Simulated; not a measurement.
# Interface traps by the conductance method, a continuum of levels: sensitivity to the trap density

MOS capacitor on an n-type substrate; psi is the band bending, negative in depletion; only majority carriers are counted. The traps exchange electrons with the conduction band; their admittance lies in parallel with Cd, and that pair in series with Cox and Rs. w = 2 pi f.

At the peak frequency, f = 656.77 Hz. Cox = 3.9 eps0/EOT, LD = sqrt(eps0 eps_r Vt/(q Nd)), u = psi/Vt, Cd = (eps0 eps_r/(sqrt(2) LD)) |exp(u) - 1|/sqrt(exp(u) - u - 1); ns = Nd exp(u); tau = 1/(sn vth ns), Cit = q Dit (Dit per eV). With x = w tau: Gp/w = Cit ln(1 + x^2)/(2 x), Cp = Cd + Cit arctan(x)/x. Z = Rs + 1/(i w Cox) + 1/(Gp + i w Cp); the bridge reads 1/Z = Gm + i w Cm. Ignoring Rs: Gp/w = w Cox^2 Gm/[Gm^2 + w^2 (Cox - Cm)^2].

Inputs (values chosen for the exercise); band and dielectric values close to those of 4H silicon carbide: temperature T = 300 K; relative permittivity eps_r = 9.53; donor density Nd = 3.9e15 cm^-3; equivalent oxide thickness EOT = 25 nm; band bending psi ps = -0.164 V; capture cross-section for electrons sn = 1.6e-17 cm^2; thermal velocity vth = 1.9e7 cm/s; series resistance times area Rs = 0.012 ohm cm^2.

Constants: q = 1.602176634e-19 C, kB = 1.380649e-23 J/K, Vt = kB T/q, eps0 = 8.8541878128e-14 F/cm where lengths are in cm. Results are converted to the units shown.

Sensitivity to the trap density:
```
Dit (cm^-2 eV^-1)  Cit/Cox  Gp/w (nF/cm^2)  Cm (nF/cm^2)  Gm/w (nF/cm^2)
5e10               0.05800           3.223         35.69           1.774
1.2e11              0.1392           7.736         39.14           3.979
2.8e11              0.3248           18.05         46.53           7.998
6.5e11              0.7540           41.90         60.90           13.50
1.5e12               1.740           96.70         82.86           16.93
3.5e12               4.060           225.6         106.2           14.59
8.3e12               9.628           535.1         122.7           8.976
2e13                 23.20            1289         131.3           4.449
4.6e13               53.36            2965         135.1           2.083
```

Gp/w is proportional to Dit, while the reading Gm/w goes from 1.77 through a maximum of 16.9 (at Dit = 1.5e12 among the rows listed) to 2.08 nF/cm^2, as Dit^(0.92) between the first two rows and Dit^(-0.91) between the last two. Once Cit exceeds Cox the oxide limits the signal, and the extraction rests on the small difference Cox - Cm.

A small program, about 0.01 s, one thread, Intel Xeon 2.30GHz (shared host): `OMP_NUM_THREADS=1 python calculate.py 2030126 2030127 out.jsonl`
